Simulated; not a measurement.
What moves the results: virtual-crystal alloy A(1-x)B(x) in sp3s* tight binding. A value that a table varies takes the place of the one given here.

sp3s* tight binding, nearest neighbours only: anion (a) at 0, cation (c) at a/4 (1,1,1), orbitals s, px, py, pz, s* on each; k in units of 2 pi/a. With phases e_j = exp(i (pi/2) k.n_j) for n = (1,1,1), (1,-1,-1), (-1,1,-1), (-1,-1,1): g0 = (e1+e2+e3+e4)/4, g1 = (e1+e2-e3-e4)/4, g2 = (e1-e2+e3-e4)/4, g3 = (e1-e2-e3+e4)/4. The diagonal holds the levels Esa, Epa, Exa (s*) and Esc, Epc, Exc. Anion-cation block: <sa|sc> = Vss g0; <sa|xc> = Vsapc g1; <xa|sc> = -Vscpa g1; <xa|xc> = Vxx g0; <xa|yc> = <ya|xc> = Vxy g3, <xa|zc> = <za|xc> = Vxy g2, <ya|zc> = <za|yc> = Vxy g1; <s*a|xc> = Vxapc g1; <xa|s*c> = -Vpaxc g1; y and z take g2 and g3 in place of g1; s-s* and s*-s* vanish.

Virtual crystal: a(x) = (1 - x) aA + x aB (Vegard); the six levels are averaged linearly; the seven couplings follow Harrison's rule, V(x) a(x)^2 = (1 - x) V_A aA^2 + x V_B aB^2. No spin-orbit coupling and no disorder. Gaps are measured from the top of the valence band at Gamma; the Delta value is the minimum on (kx,0,0) for kx from 0.5 to 1.

Inputs chosen for the exercise (A near a published set for GaSb, B for GaAs; such sets place X and L only to about 0.5 eV; not measured data): aA = 6.094 angstrom (lattice constant of A); aB = 5.652 angstrom (of B); pA = (-7.338, 0.856, -3.902, 2.925, 6.621, 5.963, -6.163, 1.582, 4.141, 4.974, 4.671, 4.978, 4.205) eV (order Esa, Epa, Esc, Epc, Exa, Exc, Vss, Vxx, Vxy, Vsapc, Vscpa, Vxapc, Vpaxc); pB = (-8.331, 1.039, -2.662, 3.674, 8.575, 6.718, -6.443, 1.951, 5.083, 4.47, 5.789, 4.856, 4.827) eV (the same for B); x = 0.79 (fraction of B).

## Gaps across the alloy

Bowing b from E(x) = (1 - x) E(0) + x E(1) - b x (1 - x), taken at x = 0.5.

Gaps (eV):

| x | a (angstrom) | Gamma | Delta | L |
|---|---|---|---|---|
| 0.000 | 6.0940 | 0.7777 | 1.1706 | 0.9649 |
| 0.125 | 6.0388 | 0.8605 | 1.2799 | 1.0463 |
| 0.250 | 5.9835 | 0.9471 | 1.3898 | 1.1299 |
| 0.375 | 5.9283 | 1.0372 | 1.4989 | 1.2158 |
| 0.500 | 5.8730 | 1.1308 | 1.6057 | 1.3037 |
| 0.625 | 5.8178 | 1.2280 | 1.7079 | 1.3936 |
| 0.750 | 5.7625 | 1.3286 | 1.8075 | 1.4855 |
| 0.875 | 5.7073 | 1.4327 | 1.9082 | 1.5793 |
| 1.000 | 5.6520 | 1.5401 | 2.0102 | 1.6749 |

bowing (eV): Gamma 0.112, Delta -0.061, L 0.065

How do the results move?

The lowest valley is Gamma throughout. The bowing is +0.112 (Gamma), -0.061 (Delta) and +0.065 eV (L); a positive value means that the gap sags below the straight line. The virtual crystal leaves out the part of the bowing that comes from disorder and bond relaxation, and this model places the Delta and L valleys only roughly, so crossings, or their absence, can differ from those of the real alloy.

## Two ways to average the couplings

The gaps with the 1/a^2 rule and with a plain linear average of all thirteen parameters.

Gaps (eV):

| x | Gamma | Delta | L | Gamma, linear | Delta, linear | L, linear |
|---|---|---|---|---|---|---|
| 0.10 | 0.8437 | 1.2580 | 1.0299 | 0.8475 | 1.2626 | 1.0327 |
| 0.25 | 0.9471 | 1.3898 | 1.1299 | 0.9552 | 1.3984 | 1.1358 |
| 0.50 | 1.1308 | 1.6057 | 1.3037 | 1.1418 | 1.6139 | 1.3113 |
| 0.75 | 1.3286 | 1.8075 | 1.4855 | 1.3370 | 1.8123 | 1.4911 |
| 0.90 | 1.4539 | 1.9285 | 1.5983 | 1.4580 | 1.9309 | 1.6009 |

How do the results move?

At x = 0.5 the two rules differ by -11.0 (Gamma), -8.2 (Delta) and -7.7 meV (L), with lattice constants 7.25 % apart: in terms of bowing, b = 4 times the sag at x = 0.5, the rule adds +0.044, +0.033 and +0.031 eV. The ends x = 0 and 1 are the same under both rules.

## Composition and lattice constants

Gaps of the alloy. Each row changes one parameter from the base and keeps the others.

Results:

| case | gap Gamma (eV) | gap Delta (eV) | gap L (eV) | kx of the Delta minimum |
|---|---|---|---|---|
| base | 1.3616 | 1.8396 | 1.5153 | 1.000 |
| x = 0.84 | 1.4032 | 1.8799 | 1.5528 | 1.000 |
| aA = 5.972 angstrom | 1.3622 | 1.8409 | 1.5160 | 1.000 |
| aB = 5.539 angstrom | 1.3620 | 1.8383 | 1.5151 | 1.000 |

What can be read from the table?

The largest shifts from the base row, up to three for each result and ties (the steps differ in size, so this ranks the rows, not the parameters). gap Gamma (eV): x +0.0416, aA +0.0006, aB +0.0004. gap Delta (eV): x +0.0403, aB -0.0013, aA +0.0012. gap L (eV): x +0.0375, aA +0.0007, aB -0.0002. kx of the Delta minimum: unchanged at the printed digits by x, aA and aB. The lattice constants enter only through the weights of the couplings.

A small program: `OMP_NUM_THREADS=1 python calculate.py 1481775 1481776 out.jsonl`; about 0.07 s, one thread, shared Intel(R) Xeon(R) Processor @ 2.30GHz.
